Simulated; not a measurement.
# Changing the time t

Model: diffusion-limited precipitation (Ham) of oxygen in silicon, with curvature and internal gettering. Computed by a small Python program. Command: `OMP_NUM_THREADS=1 python calculate.py 3022243 3022244 out.jsonl oxyprecip sweep`. One thread of a shared host (Intel(R) Xeon(R) Processor @ 2.30GHz), about 0.05 s of CPU time with the checks.

N equal spheres grow from a supersaturated solution; each draws the steady flux of an isolated sphere, and the matrix concentration C falls as they grow.

Inputs (values chosen for the exercise, modelled on interstitial oxygen and iron in Czochralski silicon): oxygen concentration C0 = 6.7e+17 1/cm^3; solubility prefactor = 8.6e+22 1/cm^3; solubility energy = 1.51 eV; diffusion prefactor = 0.15 cm^2/s; diffusion energy = 2.55 eV; oxygen density in the precipitate C_p = 4.6e+22 1/cm^3; interface energy gamma = 0.48 J/m^2; precipitate density N = 1.2e+11 1/cm^3; starting radius r0 = 1.2 nm; temperature T = 1025 C.

Constants: k_B = 8.617333262e-05 eV/K; k_B = 1.380649e-23 J/K.

Method:
- C* and D are prefactor x exp(-energy/(k_B T)); S = C0/C*; capillary length l = 2 gamma/(C_p k_B T); critical radius r_c = l/ln S (strain ignored).
- Temperatures in kelvin are T(C) + 273.15.
- dr/dt = D (C - C* exp(l/r))/(C_p r), C = C0 - (4 pi/3) N C_p (r^3 - r0^3), integrated adaptively (tolerance 1e-10); oxygen precipitated = C0 - C, its share of the excess = (C0 - C)/(C0 - C*).

One run for each value:
```
time t (h)  radius r (nm)  oxygen precipitated (1/cm^3)  share of the excess precipitated
0.1                 3.950                    1.3855e+15                        2.5105e-03
0.3                 6.805                    7.2469e+15                        1.3131e-02
1                  12.347                    4.3484e+16                        7.8790e-02
3                  20.147                    1.8903e+17                        3.4252e-01
10                 27.628                    4.8759e+17                        8.8347e-01
30                 28.705                    5.4683e+17                        9.9083e-01
100                28.708                    5.4701e+17                        9.9114e-01
300                28.708                    5.4701e+17                        9.9114e-01
1000               28.708                    5.4701e+17                        9.9114e-01
```

Over the rows, radius r (nm) rises from 3.95 to 28.7, flat over part of the range; oxygen precipitated (1/cm^3) rises from 1.39e15 to 5.47e17, flat over part of the range; share of the excess precipitated rises from 0.00251 to 0.991, flat over part of the range. At the low end the exponent of radius r is 0.50, close to 0.50: diffusion-limited growth of an isolated sphere. At the high end the exponent of radius r is 0.00, close to 0: the supply is exhausted. At the low end the exponent of oxygen precipitated is 1.51, close to 1.5: the volume grows as t^(3/2). At the high end the exponent of oxygen precipitated is 0.00, close to 0: the supply is exhausted.
